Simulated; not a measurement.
Worked calculation: photoconductance decay in a wafer: bulk and surface recombination modes, and iron detection by pair splitting. Computed by a small Python program that keeps every step. Command: `OMP_NUM_THREADS=1 python calculate.py 3110484 3110485 out.jsonl pcd walk`. One thread of a shared host (Intel(R) Xeon(R) Processor @ 2.30GHz), about 0.01 s of CPU time with the checks. Intermediate numbers are printed to about 6 digits and carried at full precision; extremes and crossings named in words are read from the listed rows.

Both faces of the wafer have the same S; injection is low and all coefficients are constant. x runs from -W/2 to W/2.

Inputs (values chosen for the exercise, modelled on p-type silicon):
```
quantity,value,unit
thickness W,300,micrometre
diffusivity D,21.6,cm^2/s
bulk lifetime tau_b without iron,11,microsecond
surface recombination velocity S,1.2,cm/s
absorption coefficient alpha,1000,1/cm
iron density [Fe],1.2e+11,1/cm^3
electron cross section of Fe_i,8e-15,cm^2
effective electron cross section of FeB,4.7e-16,cm^2
thermal velocity v_th,1.1e+07,cm/s
boron density N_A,2e+15,1/cm^3
storage temperature T,310,K
```

Constants: k_B = 8.617333262e-05 eV/K.

## Newton steps for the first mode

h = S W/(2 D). Solve f(b) = b sin b - h cos b = 0 from b = (pi/2) sqrt(h/(h + pi^2/4)), with f'(b) = (1 + h) sin b + b cos b; four steps.

h = 8.33333e-04

Steps:
```
step,b,residual f(b)
0,0.0288626,-4.99296e-08
1,0.0288635,0
2,0.0288635,0
3,0.0288635,0
4,0.0288635,0
```

## Decay rates of the even modes

Even modes cos(a x) obey b tan b = S W/(2 D) with b = a W/2, odd modes sin(a x) obey -b cot b = S W/(2 D); each decays at the rate 1/tau_b + D a^2.

The first four even modes: b, surface rate and decay time:
```
n,b_n,surface rate D a^2 (1/s),decay time (microsecond)
0,2.88635e-02,7.99778e+01,10.9903
1,3.14186e+00,9.47642e+05,0.9629
2,6.28332e+00,3.79009e+06,0.2577
3,9.42487e+00,8.52750e+06,0.1160
```

## Effective lifetime

tau_eff is the decay time of the first mode. The surface time is 1/(D a^2) of that mode; shortcuts for it are W/(2 S), W^2/(pi^2 D) and their sum, whose error is sum/surface time - 1.

tau_eff = 10.9903 microsecond

surface time = 12503.5 microsecond

W/(2 S) = 12500 microsecond

W^2/(pi^2 D) = 4.22172 microsecond

error of the sum = 0.00599274 %

tau_eff/tau_b = 0.999121

The surfaces are slow against diffusion, so W/(2 S) is the larger part. tau_eff is within 0.088 % of tau_b.

## Weights of the modes

Light from one face makes n(x, 0) proportional to exp(-alpha (x + W/2)). Only even modes carry the thickness average: weight c_n = [sin b/b] int n cos(a x) dx / (int cos^2(a x) dx x mean n), with int exp(-alpha (x + W/2)) cos(a x) dx = [alpha cos b (1 - E) + a sin b (1 + E)]/(alpha^2 + a^2), E = exp(-alpha W), and int cos^2 = W/2 + sin(2 b)/(2 a).

weights c_0 to c_5: [0.999774, 0.000162, 0.000036, 0.000013, 0.000006, 0.000003]

## The decay curve

Mean density = sum_n c_n exp(-t/tau_n) over 60 modes; the local decay time is -1/(d ln n/dt).

Decay:
```
t / (W^2/(pi^2 D)),t (microsecond),mean density/start,local decay time (microsecond)
0.02,0.08443,0.992305,10.9497
0.05,0.21109,0.980903,10.9650
0.10,0.42217,0.962210,10.9742
0.20,0.84434,0.925910,10.9813
0.50,2.11086,0.825085,10.9878
1.00,4.22172,0.680891,10.9900
2.00,8.44343,0.463715,10.9903
```

The local decay time goes from 10.9 to 11.0 microsecond against tau_eff = 11.0. Higher modes matter little here.

## Iron from pair splitting

Low-injection rates add: 1/tau = 1/tau_eff + v_th sigma [Fe], with sigma of FeB before and of Fe_i after the pairs are split; [Fe] = C (1/tau_after - 1/tau_before), C = 1/(v_th (sigma_i - sigma_FeB)); a 1 % change needs about [Fe] = 0.01 C/tau_eff. The value for FeB is an effective one that includes re-emission from its level.

lifetime with pairs = 10.9159 microsecond

lifetime after splitting = 9.84746 microsecond

factor C = 1.20729e+13 microsecond/cm^3

drop of the lifetime = 9.78798 %

[Fe] for a 1 % change at this tau_eff = 1.09850e+10 1/cm^3

The other recombination paths cancel in the difference of rates, but they set how large the change is: 9.8 % asks for a careful measurement.

## Pairs form again

Association time tau_a = 5.7e5 (T/N_A) exp(0.66 eV/(k_B T)) s with T in K and N_A in 1/cm^3 (an empirical form); the unpaired share is exp(-t/tau_a).

tau_a = 79.0507 min

time until 5 % have paired = 243.286 s

time until 99 % have paired = 6.06736 h

Checks made by the program: Newton steps against bracketing (relative difference 5e-10); sum of 400 weights (relative difference below 1e-10).
